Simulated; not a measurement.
## A single thermoelectric leg as a cooler, constant properties: effect of the leg length with contact resistance

One leg between Th and Tc = Th - dT, with R = (l/sg + 2 rc)/A and K = ka A/l. Half of the Joule heat, contacts included, reaches each end.

Z = S^2/(R K); the lowest cold side is Tc,min = (sqrt(1 + 2 Z Th) - 1)/Z, so dT,max = Z Tc,min^2/2. Qc = S Tc I - I^2 R/2 - K dT, power W = S dT I + I^2 R, COP = Qc/W. Qc is largest at I_q = S Tc/R, and COP at I_c = S dT/(R (Mz - 1)), Mz = sqrt(1 + Z (Th + Tc)/2), where COP = (Tc/dT)(Mz - Th/Tc)/(Mz + 1).

Parameters, values chosen for the exercise:
- S = 141 uV/K (size of the Seebeck coefficient)
- sg = 1100 S/cm (electrical conductivity)
- ka = 2.21 W/(m K) (thermal conductivity)
- A = 3.9 mm^2 (leg area)
- Th = 300 K (hot-side temperature)
- rc = 2.6e-7 ohm cm^2 (resistivity of each of the two contacts)
- dT = 14 K (temperature difference)

Result of one run:

| l (mm) | Z Th | dT,max (K) | largest Qc/A (W/cm^2) |
|---|---|---|---|
| 0.0051 | 0.1399 | 18.48 | 220.0 |

What becomes of these results when the leg length l is changed from 0.0051 to 0.011 mm, all else the same?

Result of the changed run:

| l (mm) | Z Th | dT,max (K) | largest Qc/A (W/cm^2) |
|---|---|---|---|
| 0.011 | 0.1953 | 24.67 | 253.7 |

The whole series:

| l (mm) | Z Th | dT,max (K) | largest Qc/A (W/cm^2) |
|---|---|---|---|
| 0.0051 | 0.1399 | 18.48 | 220.0 |
| 0.011 | 0.1953 | 24.67 | 253.7 |
| 0.024 | 0.2397 | 29.28 | 172.0 |
| 0.052 | 0.2674 | 32.01 | 95.46 |
| 0.11 | 0.2822 | 33.42 | 49.16 |
| 0.24 | 0.2900 | 34.15 | 23.51 |
| 0.52 | 0.2936 | 34.50 | 11.06 |
| 1.1 | 0.2953 | 34.66 | 5.276 |
| 2.4 | 0.2962 | 34.73 | 2.429 |

Z Th rises from 0.140 to 0.296, towards S^2 sg Th/ka = 0.297; the contacts halve it at l = 2 rc sg = 0.00572 mm. The largest cooling flux goes from 220 through a maximum of 254 (at l = 0.011 mm among the rows listed) to 2.43 W/cm^2.

Computed by a small program: `OMP_NUM_THREADS=1 python calculate.py 2800112 2800113 out.jsonl`, one thread of a shared Intel Xeon 2.30GHz, about 0.01 s for the whole run.
